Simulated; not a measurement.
# Inputs raised by 10 %, one at a time

Model: hydrogen passivation and dissociation of interface defects with a spread of activation energies. Computed by a small Python program. Command: `OMP_NUM_THREADS=1 python calculate.py 3000037 3000038 out.jsonl passivation sens`. One thread of a shared host (Intel(R) Xeon(R) Processor @ 2.30GHz), about 0.02 s of CPU time with the checks.

Active defects P react as P + H2 -> HP + H and HP -> P + H; released atomic hydrogen is removed. All defects start active. Activation energies are normally distributed, independently for the two reactions.

Inputs (values chosen for the exercise, close to those used for dangling bonds at Si/SiO2): defect density N_0 = 3.6e+12 cm^-2; mean passivation energy E_f = 1.46 eV; spread s_f = 0.033 eV; prefactor k_f0 = 9.1e-08 cm^3/s; mean dissociation energy E_d = 2.86 eV; spread s_d = 0.09 eV; prefactor k_d0 = 3.3e+12 1/s; dissolved hydrogen [H2] = 2e+16 cm^-3; anneal temperature T = 620 K; anneal time t = 12000 s.

Ambient: hydrogen.

Constants: k_B = 8.617333262e-05 eV/K.

Method. a = k_f0 [H2] exp(-E_f/k_B T), b = k_d0 exp(-E_d/k_B T); the active share of one kind of site is b/(a + b) + (a/(a + b)) exp(-(a + b) t). Full average: z from -5 to 5 in steps of 0.125 with normalised weights exp(-z^2/2), energy = mean + spread x z, over both energies.

Runs:
```
input moved                           from        to  active share  active share, single energy  dissociation rate b (1/s)  passivation rate a (1/s)
base run                                 -         -     6.398e-05                    7.556e-09                  1.864e-11                  0.002467
mean passivation energy E_f (eV)      1.46     1.606     1.849e-01                    1.458e-01                  1.864e-11                  0.000160
spread s_f (eV)                      0.033    0.0363     1.405e-04                    7.556e-09                  1.864e-11                  0.002467
mean dissociation energy E_d (eV)     2.86     3.146     6.395e-05                    3.591e-11                  8.825e-14                  0.002467
spread s_d (eV)                       0.09     0.099     6.400e-05                    7.556e-09                  1.864e-11                  0.002467
dissolved hydrogen [H2] (cm^-3)      2e+16   2.2e+16     3.982e-05                    6.869e-09                  1.864e-11                  0.002714
anneal time t (s)                    12000     13200     3.983e-05                    7.556e-09                  1.864e-11                  0.002467
prefactor k_d0 (1/s)               3.3e+12  3.63e+12     6.399e-05                    8.312e-09                  2.051e-11                  0.002467
```

Exponents ln(y'/y) / ln(x'/x):
```
input                         active share  active share, single energy  dissociation rate b  passivation rate a
mean passivation energy E_f         83.612                      176.006                0.000             -28.671
spread s_f                           8.249                        0.000                0.000               0.000
mean dissociation energy E_d        -0.006                      -56.124              -56.165               0.000
spread s_d                           0.002                        0.000                0.000               0.000
dissolved hydrogen [H2]             -4.975                       -1.000                0.000               1.000
anneal time t                       -4.974                        0.000                0.000               0.000
prefactor k_d0                       0.001                        1.000                1.000               0.000
```

To which inputs is each result most sensitive?

Among the inputs moved here: active share answers most in size to mean passivation energy E_f (exponent +83.612), next to spread s_f (+8.249). Active share, single energy answers most in size to mean passivation energy E_f (exponent +176.006), next to mean dissociation energy E_d (-56.124); its exponent is below 0.0005 for spread s_f, spread s_d, anneal time t. Dissociation rate b answers most in size to mean dissociation energy E_d (exponent -56.165), next to prefactor k_d0 (+1.000); its exponent is below 0.0005 for mean passivation energy E_f, spread s_f, spread s_d, dissolved hydrogen [H2], anneal time t. Passivation rate a answers most in size to mean passivation energy E_f (exponent -28.671), next to dissolved hydrogen [H2] (+1.000); its exponent is below 0.0005 for spread s_f, mean dissociation energy E_d, spread s_d, anneal time t, prefactor k_d0. Its exponent +1.000 in dissolved hydrogen [H2]: first order in [H2].
